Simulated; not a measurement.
Repeaters on a long line.

k repeaters of size h (resistance R0/h, input and output capacitance h C0 each) cut the line into k parts: t = k [0.69 (R0/h)(c Lr/k + 2 h C0) + 0.38 r c (Lr/k)^2 + 0.69 r (Lr/k) h C0]. The best size is h = sqrt(R0 c/(r C0)) for any k. Switched capacitance c Lr + 2 k h C0.

Values chosen for this exercise:
```
symbol,value,unit,meaning
R0,25000,ohm,resistance of a unit repeater
C0,0.088,fF,input capacitance of a unit repeater
Lr,1800,um,length of the long line
```

r = 347.646 ohm/um
c = 0.0383681 fF/um

The same in every row: best h = 5.599.

Results:
```
k	t at best h (ps)	t at h/2 (ps)	capacitance at best h (fF)	capacitance at h/2 (fF)
1	1.685e4	1.696e4	70.05	69.56
11	1952	2058	79.90	74.48
37	981.7	1088	105.5	87.29
55	891.1	997.5	123.3	96.16
74	872.1	978.5	142.0	105.5
103	897.7	1004	170.6	119.8
147	983.5	1090	213.9	141.5
221	1171	1277	286.9	178.0
```

Estimate the missing row, k = 22.

Computed row:
```
k	t at best h (ps)	t at h/2 (ps)	capacitance at best h (fF)	capacitance at h/2 (fF)
22	1239	1345	90.74	79.90
```

With this row back in the table: The delay goes from 16900 through a minimum of 872 (at k = 74 among the rows listed) to 1170 ps; the continuous optimum is k = Lr sqrt(0.38 r c/(1.38 R0 C0)) = 73.5. At the best row, halving their size costs 12.2 % in delay and saves 25.7 % of the switched capacitance.

Computed by a small program: `OMP_NUM_THREADS=1 python calculate.py 2100107 2100108 out.jsonl`, one thread of a shared Intel Xeon 2.30GHz, about 0.01 s for the whole run.
